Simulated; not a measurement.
# Worked calculation: p-channel MOS with a buried SiGe layer: buried and surface channels

A small program, `OMP_NUM_THREADS=1 python calculate.py 2042171 2042172 out.jsonl`; Intel Xeon 2.30GHz, shared host, one thread, about 0.03 s. Printed values are rounded.

Gate, insulator, undoped silicon cap (tc), undoped SiGe layer (tw), n-type body with full ionisation. One permittivity for all semiconductor layers. u is the upward band bending at the top of the SiGe layer, where the buried holes p2 sit as a sheet; the surface holes p1 sit at the insulator. Each sheet is one two-dimensional band: p = D Vt ln(1 + exp(eta)), D = m m0 q/(pi hbar^2). E0 = Eg - Vt ln(Nc/Nd) is the height of the Fermi level above the valence edge in the neutral body. Cox = eps0 eox/tox.

Parameters, values chosen for the exercise; band and dielectric values close to those of silicon: temperature T = 200 K; band gap Eg = 1.11 eV; relative permittivity eps_r = 11.8; conduction-band density of states at T Nc = 1.51e19 cm^-3; relative permittivity of the gate insulator (close to silicon dioxide) eox = 3.9; insulator thickness tox = 2.9 nm; donor density of the body below the channel Nd = 1.3e18 cm^-3; flat-band voltage Vfb = 0.51 V; germanium fraction of the buried layer x = 0.19; valence-band offset per unit of x kv = 0.83 eV; silicon cap thickness tc = 4.8 nm; thickness of the SiGe layer tw = 3 nm; density-of-states mass of holes at the surface m1 = 0.53 m0; density-of-states mass of holes in the SiGe m2 = 0.39 m0; hole mobility at the surface u1 = 90 cm^2/(V s); hole mobility in the SiGe u2 = 310 cm^2/(V s); quantisation energy, taken equal in both channels Eq = 0.06 eV; gate voltage Vg = -3.61 V.

Constants: q = 1.602176634e-19 C, kB = 1.380649e-23 J/K, hbar = 1.054571817e-34 J s, m0 = 9.1093837015e-31 kg, Vt = kB T/q, eps0 = 8.8541878128e-14 F/cm where lengths are in cm. Results are converted to the units shown.

Range of the model: Fixed quantisation energies and sheet charges are rough: real levels rise with the field, and thin caps let the two channels merge.

## Starting value

u = 0.99 V.

u at the start = 0.99 V

## Iteration 1: new u

Depletion below the SiGe: u - Vt = q Nd W^2/(2 eps0 eps_r) + q Nd W tw/(eps0 eps_r); N_dep = Nd W; eta2 = (u + kv x - Eq - E0)/Vt; us = u + q (N_dep + p2) tc/(eps0 eps_r); eta1 = (us - Eq - E0)/Vt; Vg = Vfb - us - q (N_dep + p1 + p2)/Cox. Newton step u(new) = u - (Vg(u) - Vg)/s, s = dVg/du by central differences over 1e-6 V.

W = 28.38347 nm
N_dep = 3.689851e12 cm^-2
p2 = 4.019316e12 cm^-2
us = 1.557451 V
p1 = 9.513814e13 cm^-2
Vg(u) = -14.88592 V
s = -333.4582
u after iteration 1 = 0.9561849 V

## Iteration 2: new u

As before.

W = 27.83824 nm
N_dep = 3.618971e12 cm^-2
p2 = 1.038833e12 cm^-2
us = 1.299033 V
p1 = 3.792525e13 cm^-2
Vg(u) = -6.518733 V
s = -156.8227
u after iteration 2 = 0.9376370 V

## Iteration 3: new u

As before.

W = 27.53505 nm
N_dep = 3.579556e12 cm^-2
p2 = 3.988099e11 cm^-2
us = 1.230474 V
p1 = 2.275597e13 cm^-2
Vg(u) = -4.317673 V
s = -87.49887
u after iteration 3 = 0.9295492 V

## Course of the iteration

Stop when the step is below 1e-10 V, or after 40 iterations.

Course of the iteration:
```
iteration	u before the step (V)	step (V)
1	0.99	-0.0338
2	0.9561849	-0.0185
3	0.9376370	-8.09e-3
4	0.9295492	-1.11e-3
5	0.9284405	-1.66e-5
6	0.9284239	-3.62e-9
7	0.9284239	< 1e-14
```

Converged in 7 iterations.

## Hole sheets and mean mobility

converged u = 0.9284239 V

Depletion below the SiGe: u - Vt = q Nd W^2/(2 eps0 eps_r) + q Nd W tw/(eps0 eps_r); N_dep = Nd W; eta2 = (u + kv x - Eq - E0)/Vt; us = u + q (N_dep + p2) tc/(eps0 eps_r); eta1 = (us - Eq - E0)/Vt; Vg = Vfb - us - q (N_dep + p1 + p2)/Cox. Share p2/(p1 + p2); mean mobility (u1 p1 + u2 p2)/(p1 + p2); field in the cap q (N_dep + p2)/(eps0 eps_r).

p2 = 2.404818e11 cm^-2
p1 = 1.784048e13 cm^-2
share in the SiGe = 1.330028 %
mean mobility = 92.92606 cm^2/(V s)
field in the cap = 0.5827725 MV/cm
drop across the cap = 0.2797308 V

The drop across the cap is 1.77 of the offset kv x = 0.158 eV, so the surface is the deeper well for holes.
